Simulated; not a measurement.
## Leg parameters from the data-sheet maxima

Question. A cooler leg with hot side Th reaches dT,max = Z Tc^2/2, Tc = Th - dT,max, Z = S^2/(R K), at the current S Tc/R and the voltage S Th. Find S, R, Z and K.

Values chosen for this exercise: hot-side temperature Th = 300 K.

dT,max = 34.719850 K
current at dT,max = 8.0003844 A
voltage at dT,max = 42.3 mV

Answer. S = V/Th, R = S Tc/I, Z = 2 dT,max/Tc^2 and K = S^2/(R Z).

S = 141 uV/K
R = 4.68 mohm
Z = 0.987 x 1e-3 1/K
K = 4.31 mW/K

A small program, about 0.01 s, one thread, Intel Xeon 2.30GHz (shared host): `OMP_NUM_THREADS=1 python calculate.py 2800112 2800113 out.jsonl`
